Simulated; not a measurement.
Sublimation growth of silicon carbide: vapour species, transport through an inert gas, growth rate and heat balance: one step, computed by a small program. Command: `OMP_NUM_THREADS=1 python calculate.py 3121464 3121465 out.jsonl pvt walk`. One thread of a shared host (Intel(R) Xeon(R) Processor @ 2.30GHz), about 0.01 s of CPU time with the checks.

One-dimensional transport from source to seed; both surfaces are in equilibrium with SiC and carbon. Silicon is in excess in the vapour, so the carbon flux sets the growth. Molar volume of SiC 12.47 cm^3/mol; masses 28.09, 68.18 and 52.11 g/mol for Si, Si2C and SiC2.

Question. Vapour at seed and source. log10(p_i/Pa) = A_i - B_i/T. Si/C = (p_Si + 2 p_Si2C + p_SiC2)/(p_Si2C + 2 p_SiC2); the carbon carried is p_Si2C + 2 p_SiC2.

Inputs (values chosen for the exercise, of the order of those over SiC in contact with graphite):
```
quantity                      value  unit
A(Si)                          12.8     -
B(Si)                         27510     K
A(Si2C)                       14.94     -
B(Si2C)                       34200     K
A(SiC2)                        15.1     -
B(SiC2)                       34030     K
seed temperature T             2440     K
source less seed temperature     28     K
```

Give: pressures at the seed; pressures at the source; Si/C in the vapour at the seed; total at the source; ratio of carbon carried, source over seed.

Answer.

pressures at the seed (Pa): Si 33.53, Si2C 8.39, SiC2 14.23

pressures at the source (Pa): Si 45.01, Si2C 12.10, SiC2 20.49

Si/C in the vapour at the seed = 1.751

total at the source = 77.60 Pa

ratio of carbon carried, source over seed = 1.440

Si is the main species at the seed.
